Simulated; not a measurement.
# Worked calculation: p-channel MOS with a buried SiGe layer: buried and surface channels

Computed by a small program: `OMP_NUM_THREADS=1 python calculate.py 2042206 2042207 out.jsonl`, one thread of a shared Intel Xeon 2.30GHz, about 0.03 s for the whole run. Printed values are rounded.

Gate, insulator, undoped silicon cap (tc), undoped SiGe layer (tw), n-type body with full ionisation. One permittivity for all semiconductor layers. u is the upward band bending at the top of the SiGe layer, where the buried holes p2 sit as a sheet; the surface holes p1 sit at the insulator. Each sheet is one two-dimensional band: p = D Vt ln(1 + exp(eta)), D = m m0 q/(pi hbar^2). E0 = Eg - Vt ln(Nc/Nd) is the height of the Fermi level above the valence edge in the neutral body. Cox = eps0 eox/tox.

Inputs (values chosen for the exercise); band and dielectric values close to those of silicon:
- T = 200 K (temperature)
- Eg = 1.14 eV (band gap)
- eps_r = 11.7 (relative permittivity)
- Nc = 1.55e19 cm^-3 (conduction-band density of states at T)
- eox = 7.67 (relative permittivity of the gate insulator (close to silicon nitride))
- tox = 2.2 nm (insulator thickness)
- Nd = 1.3e18 cm^-3 (donor density of the body below the channel)
- Vfb = 0.31 V (flat-band voltage)
- x = 0.48 (germanium fraction of the buried layer)
- kv = 0.76 eV (valence-band offset per unit of x)
- tc = 4.3 nm (silicon cap thickness)
- tw = 5.6 nm (thickness of the SiGe layer)
- m1 = 0.54 m0 (density-of-states mass of holes at the surface)
- m2 = 0.3 m0 (density-of-states mass of holes in the SiGe)
- u1 = 61 cm^2/(V s) (hole mobility at the surface)
- u2 = 120 cm^2/(V s) (hole mobility in the SiGe)
- Eq = 0.06 eV (quantisation energy, taken equal in both channels)
- Vg = -1.65 V (gate voltage)

Constants: q = 1.602176634e-19 C, kB = 1.380649e-23 J/K, hbar = 1.054571817e-34 J s, m0 = 9.1093837015e-31 kg, Vt = kB T/q, eps0 = 8.8541878128e-14 F/cm where lengths are in cm. Results are converted to the units shown.

Range of the model: Fixed quantisation energies and sheet charges are rough: real levels rise with the field, and thin caps let the two channels merge.

## Starting value

u = 0.87 V.

u at the start = 0.87 V

## Iteration 1: new u

Depletion below the SiGe: u - Vt = q Nd W^2/(2 eps0 eps_r) + q Nd W tw/(eps0 eps_r); N_dep = Nd W; eta2 = (u + kv x - Eq - E0)/Vt; us = u + q (N_dep + p2) tc/(eps0 eps_r); eta1 = (us - Eq - E0)/Vt; Vg = Vfb - us - q (N_dep + p1 + p2)/Cox. Newton step u(new) = u - (Vg(u) - Vg)/s, s = dVg/du by central differences over 1e-6 V.

W = 24.05876 nm
N_dep = 3.127639e12 cm^-2
p2 = 9.738142e12 cm^-2
us = 1.725619 V
p1 = 1.282021e14 cm^-2
Vg(u) = -8.737406 V
s = -125.8400
u after iteration 1 = 0.8136792 V

## Iteration 2: new u

As before.

W = 23.09874 nm
N_dep = 3.002836e12 cm^-2
p2 = 3.210065e12 cm^-2
us = 1.226859 V
p1 = 1.576227e13 cm^-2
Vg(u) = -2.057427 V
s = -100.1699
u after iteration 2 = 0.8096119 V

## Iteration 3: new u

As before.

W = 23.02816 nm
N_dep = 2.993661e12 cm^-2
p2 = 2.826632e12 cm^-2
us = 1.196682 V
p1 = 9.263502e12 cm^-2
Vg(u) = -1.669569 V
s = -88.96236
u after iteration 3 = 0.8093919 V

## Course of the iteration

Stop when the step is below 1e-10 V, or after 40 iterations.

Course of the iteration:
```
iteration	u before the step (V)	step (V)
1	0.87	-0.0563
2	0.8136792	-4.07e-3
3	0.8096119	-2.20e-4
4	0.8093919	-1.16e-6
5	0.8093908	-3.35e-11
```

Converged in 5 iterations.

## Hole sheets and mean mobility

converged u = 0.8093908 V

Depletion below the SiGe: u - Vt = q Nd W^2/(2 eps0 eps_r) + q Nd W tw/(eps0 eps_r); N_dep = Nd W; eta2 = (u + kv x - Eq - E0)/Vt; us = u + q (N_dep + p2) tc/(eps0 eps_r); eta1 = (us - Eq - E0)/Vt; Vg = Vfb - us - q (N_dep + p1 + p2)/Cox. Share p2/(p1 + p2); mean mobility (u1 p1 + u2 p2)/(p1 + p2); field in the cap q (N_dep + p2)/(eps0 eps_r).

p2 = 2.806442e12 cm^-2
p1 = 8.937921e12 cm^-2
share in the SiGe = 23.89607 %
mean mobility = 75.09868 cm^2/(V s)
field in the cap = 0.8969621 MV/cm
drop across the cap = 0.3856937 V

The drop across the cap is 1.06 of the offset kv x = 0.365 eV, so the surface is the deeper well for holes.
